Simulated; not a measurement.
k.p theory built from an empirical-pseudopotential calculation at Gamma: sweeps and comparisons. A value that a table varies takes the place of the one given here.

Empirical pseudopotential on the fcc lattice, atoms at +/- tau, tau = a (1,1,1)/8, no spin-orbit coupling. H(G,G') = c (2 pi/a)^2 |k + G|^2 delta + VS(q) cos(q.tau) + i VA(q) sin(q.tau), q = G - G', c = hbar^2/2m0; k and G in units of 2 pi/a; VS at |q|^2 = 3, 8, 11 and VA at 3, 4, 11, in rydberg, zero elsewhere. The basis is fixed: all 65 G with |G|^2 up to Gcut. Energies are counted from the fourth level at Gamma.

k.p in the lowest n states at Gamma: H_nm = (E_n + c k^2) delta + 2 c k.<n|G|m>, k in 1/angstrom; with all states of the basis it is exact.

Empirical pseudopotential on the fcc lattice, atoms at +/- tau, tau = a (1,1,1)/8, no spin-orbit coupling. H(G,G') = c (2 pi/a)^2 |k + G|^2 delta + VS(q) cos(q.tau) + i VA(q) sin(q.tau), q = G - G', c = hbar^2/2m0; k and G in units of 2 pi/a; VS at |q|^2 = 3, 8, 11 and VA at 3, 4, 11, in rydberg, zero elsewhere. The basis holds all G with |G|^2 up to a cut-off. Energies are counted from the fourth level at Gamma.

For a multiplet A of d_A states, W(B) = (4 c/(3 d_A)) sum over n in A, m in B and i = x, y, z of |<n|G_i|m>|^2 (G in 1/angstrom, <n|G_i|m> = sum_G c_n(G)* G_i c_m(G)); the mean inverse mass of A is 1 + sum_B W(B)/(E_A - E_B). Multiplets with W = 0 are left out.

Valence parameters: D(u) = c + 4 c^2 sum_m <n|u.G|m><m|u.G|n'>/(0 - E_m) on the valence triplet, in units of c, has eigenvalues L, M, M along [100] and (L + 2M + 2N)/3, (L + 2M - N)/3 twice along [111]; g1 = -(L + 2M)/3, g2 = -(L - M)/6, g3 = -N/6.

Constants: hbar^2/2m0 = 3.80998211 eV angstrom^2; Ry = 13.60569312 eV.

Values chosen for the exercise (near those of GaAs; the results hold for these values, not for the real material): a = 5.632 angstrom (lattice constant); VS = (-0.234, 0.01, 0.062) Ry (symmetric form factors); VA = (0.069, 0.051, 0.008) Ry (antisymmetric form factors); Gcut = 16 (2 pi/a)^2 (largest |G|^2 of the fixed basis); VS3 = -0.234 Ry; VS8 = 0.01 Ry; VS11 = 0.062 Ry; VA3 = 0.069 Ry; VA4 = 0.051 Ry; VA11 = 0.008 Ry.

## How many bands a k.p model needs: band 5 from Gamma to L

Band 5 (counted from below) at k = f (0.5, 0.5, 0.5) 2 pi/a; n ends on whole multiplets.

Energies (eV):

| f | n = 8 | n = 15 | n = 27 | n = 65 (exact) |
|---|---|---|---|---|
| 0.000 | 1.538 | 1.538 | 1.538 | 1.538 |
| 0.125 | 2.025 | 2.017 | 2.016 | 2.016 |
| 0.250 | 2.684 | 2.515 | 2.511 | 2.510 |
| 0.375 | 3.228 | 2.544 | 2.534 | 2.531 |
| 0.500 | 3.758 | 2.355 | 2.337 | 2.330 |
| 0.625 | 4.347 | 2.149 | 2.120 | 2.108 |
| 0.750 | 5.026 | 1.994 | 1.949 | 1.932 |
| 0.875 | 5.808 | 1.914 | 1.846 | 1.822 |
| 1.000 | 6.699 | 1.919 | 1.820 | 1.788 |

With n = 8 the band stays within 0.05 eV of the exact one up to f = 0.125 (error at L: +4.911 eV). With n = 15 the band stays within 0.05 eV of the exact one up to f = 0.625 (error at L: +0.131 eV). With n = 27 the band stays within 0.05 eV of the exact one over the whole line (error at L: +0.032 eV). A smaller basis can only raise a level. The exact band has its minimum on these points at f = 0.000; n = 8 puts it at f = 0.000.

## Convergence with the plane-wave basis

E_s is the lowest empty singlet, Ep its W to the valence triplet, m its mass.

Results:

| cut-off | plane waves | E_s (eV) | Ep (eV) | m (m0) | g1 | g2 | g3 |
|---|---|---|---|---|---|---|---|
| 8 | 27 | 1.469 | 18.06 | 0.0755 | 5.64 | 1.71 | 2.43 |
| 11 | 51 | 1.499 | 18.40 | 0.0756 | 5.61 | 1.80 | 2.37 |
| 12 | 59 | 1.538 | 18.39 | 0.0775 | 5.58 | 1.72 | 2.34 |
| 16 | 65 | 1.538 | 18.41 | 0.0774 | 5.59 | 1.72 | 2.34 |
| 19 | 89 | 1.537 | 18.41 | 0.0773 | 5.59 | 1.72 | 2.34 |
| 20 | 113 | 1.540 | 18.40 | 0.0775 | 5.59 | 1.71 | 2.34 |
| 24 | 137 | 1.541 | 18.40 | 0.0776 | 5.58 | 1.71 | 2.34 |

Against the last row, E_s errs most, by -0.072 eV, at cut-off 8, and by -0.001 eV in the last row but one. Ep varies by 1.9 % over the table and m by 2.7 %: the mass, near E_s/Ep, inherits the errors of both. Local form factors fix the converged values only roughly. The gap is a difference of two levels, so it need not converge steadily, and here it does not.

## What each form factor does (empirical-pseudopotential levels)

Lowest empty singlet and triplet at Gamma and the valence width there (fixed basis); lowest empty level at X = (1,0,0) and L = (1/2,1/2,1/2) from the valence top, these levels and that top with all |k + G|^2 up to 21. Singlet and triplet count orbital degeneracy. VS3 is VS at |q|^2 = 3, and so on. The row for a keeps the form factors fixed, so it is no model of a real expansion, which changes them too. Each row changes one parameter from the base and keeps the others.

Results:

| case | singlet (eV) | triplet (eV) | X (eV) | L (eV) | width (eV) |
|---|---|---|---|---|---|
| base | 1.538 | 4.516 | 1.862 | 1.779 | 12.272 |
| a = 5.688 angstrom | 1.579 | 4.539 | 1.997 | 1.864 | 12.008 |
| VS3 = -0.224 Ry | 1.552 | 4.383 | 1.603 | 1.672 | 12.283 |
| VS8 = 0.02 Ry | 1.989 | 4.430 | 1.896 | 1.985 | 12.135 |
| VS11 = 0.072 Ry | 2.035 | 4.679 | 2.106 | 2.104 | 12.077 |
| VA3 = 0.079 Ry | 1.631 | 4.631 | 2.064 | 1.867 | 12.301 |
| VA4 = 0.061 Ry | 1.547 | 4.702 | 1.848 | 1.943 | 12.302 |
| VA11 = 0.018 Ry | 1.304 | 4.505 | 1.739 | 1.698 | 12.355 |

The largest shifts from the base row, up to three for each result and ties (the steps differ in size, so this ranks the rows, not the parameters). singlet (eV): VS11 +0.497, VS8 +0.450, VA11 -0.234. triplet (eV): VA4 +0.186, VS11 +0.163, VS3 -0.133. X (eV): VS3 -0.259, VS11 +0.244, VA3 +0.202. L (eV): VS11 +0.325, VS8 +0.206, VA4 +0.164. width (eV): a -0.264, VS11 -0.195, VS8 -0.136.

A small program: `OMP_NUM_THREADS=1 python calculate.py 1080174 1080175 out.jsonl`; about 0.3 s, one thread, shared Intel(R) Xeon(R) Processor @ 2.30GHz.
